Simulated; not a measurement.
From one set of inputs to another, one input at a time: thermodynamics of metal silicides: hull, first phase, silicon consumed, nucleation and stability against SiO2. Computed by a small Python program. Command: `OMP_NUM_THREADS=1 python calculate.py 3030302 3030303 out.jsonl silphase ladder`. One thread of a shared host (Intel(R) Xeon(R) Processor @ 2.30GHz), about 0.01 s of CPU time with the checks.

Entropies of formation of the solids are neglected, so heats stand for free energies. Si fractions: M2Si 0.3333, MSi 0.5000, MSi2 0.6667.

The inputs printed are set A. Inputs not listed in the table keep their values of set A, so the rows need not describe a real material.

Inputs (values chosen for the exercise, for a model metal):
```
quantity                                      value          unit
heat of formation of M2Si                       -42  kJ/mol atoms
heat of formation of MSi                      -60.8  kJ/mol atoms
heat of formation of MSi2                     -22.1  kJ/mol atoms
molar volume of M                              9.09      cm^3/mol
molar volume of Si                            12.06      cm^3/mol
metal thickness t                                30            nm
dG of SiO2 at 900 K per mole of O2             -750        kJ/mol
dG of the oxide of M at 900 K per mole of O2   71.7        kJ/mol
```

Phases: M2Si, MSi, MSi2.

volumes of the three phases per mole of M (cm^3/mol): 13.3  17.8  28.1

resistivities of the three phases (microohm cm): 60  12  27

Method. Per phase M_a Si_b, for ample silicon (not limited to t_Si): silicide thickness = t V/V_M; silicon consumed = t (b/a) V_Si/V_M; net volume change = V/(V_M + (b/a) V_Si) - 1; the top surface lies (silicide thickness - silicon consumed) above the old interface; sheet resistance = resistivity/thickness. Per mole of O2: M + SiO2 -> oxide of M + (1/b) M_a Si_b has dG = G(oxide of M) - G(SiO2) + ((a + b)/b) H for each silicide; without silicide the last term is absent.

Each row keeps all changes above it:
```
input moved                                             from     to  silicon consumed by MSi (nm)  sheet resistance of MSi (ohm)  lowest dG (kJ/mol O2)
set A                                                      -      -                        39.802                         2.0427                  695.7
heat of formation of MSi (kJ/mol atoms)                -60.8  -49.7                        39.802                         2.0427                  695.7
molar volume of M (cm^3/mol)                            9.09   6.67                        54.243                         1.4989                  695.7
dG of the oxide of M at 900 K per mole of O2 (kJ/mol)   71.7   -347                        54.243                         1.4989                  277.0
metal thickness t (nm)                                    30     29                        52.435                         1.5506                  277.0
heat of formation of MSi2 (kJ/mol atoms)               -22.1    -35                        52.435                         1.5506                  277.0
heat of formation of M2Si (kJ/mol atoms)                 -42    -39                        52.435                         1.5506                  286.0
```

Silicon consumed by MSi goes from 39.8 to 52.4, a factor 1.32 in all. The largest single move comes from molar volume of M (a factor 1.36), and metal thickness t works against it (a factor 0.967). Sheet resistance of MSi goes from 2.04 to 1.55, a factor 0.759 in all. The largest single move comes from molar volume of M (a factor 0.734), and metal thickness t works against it (a factor 1.03). Lowest dG goes from 696 to 286, a factor 0.411 in all. The largest single move comes from dG of the oxide of M at 900 K per mole of O2 (a factor 0.398). The single moves hold for this order of the switches; the total does not depend on the order.

Extremes, crossings and ranges named in words are read from the listed rows.
